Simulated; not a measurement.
Diffusion-limited precipitation (Ham) of oxygen in silicon, with curvature and internal gettering: one step, computed by a small program.

N equal spheres grow from a supersaturated solution; each draws the steady flux of an isolated sphere, and the matrix concentration C falls as they grow.

Task: Growth for the time t. dr/dt = D (C - C* exp(l/r))/(C_p r), C = C0 - (4 pi/3) N C_p (r^3 - r0^3), integrated adaptively (tolerance 1e-10); oxygen precipitated = C0 - C, its share of the excess = (C0 - C)/(C0 - C*).

Inputs (values chosen for the exercise, modelled on interstitial oxygen and iron in Czochralski silicon): oxygen concentration C0 = 8.4e+17 1/cm^3; oxygen density in the precipitate C_p = 4.6e+22 1/cm^3; precipitate density N = 2e+10 1/cm^3; starting radius r0 = 1.8 nm; temperature T = 950 C; time t = 48 h.

solubility C* = 6.002138e+16 1/cm^3

diffusivity D = 4.139662e-12 cm^2/s

supersaturation S = 13.99501

capillary length l = 1.519012 nm

Give: radius r; oxygen precipitated; share of the excess precipitated.

Result:

radius r = 44.180 nm

oxygen precipitated = 3.3230e+17 1/cm^3

share of the excess precipitated = 0.42604

The run behind this took 0.02 s on one thread of Intel Xeon at 2.3 GHz. The host was shared, so the time is rough.
